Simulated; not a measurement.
# Leg parameters from the data-sheet maxima

Problem. A cooler leg with hot side Th reaches dT,max = Z Tc^2/2, Tc = Th - dT,max, Z = S^2/(R K), at the current S Tc/R and the voltage S Th. Find S, R, Z and K.

Inputs (values chosen for the exercise): hot-side temperature Th = 310 K.

dT,max = 45.353812 K
current at dT,max = 12.520568 A
voltage at dT,max = 67.89 mV

Answer. S = V/Th, R = S Tc/I, Z = 2 dT,max/Tc^2 and K = S^2/(R Z).

S = 219 uV/K
R = 4.63 mohm
Z = 1.30 x 1e-3 1/K
K = 8.00 mW/K

Numbers from a small program (`OMP_NUM_THREADS=1 python calculate.py 2800111 2800112 out.jsonl`; about 0.01 s on one thread of a shared Intel Xeon 2.30GHz).
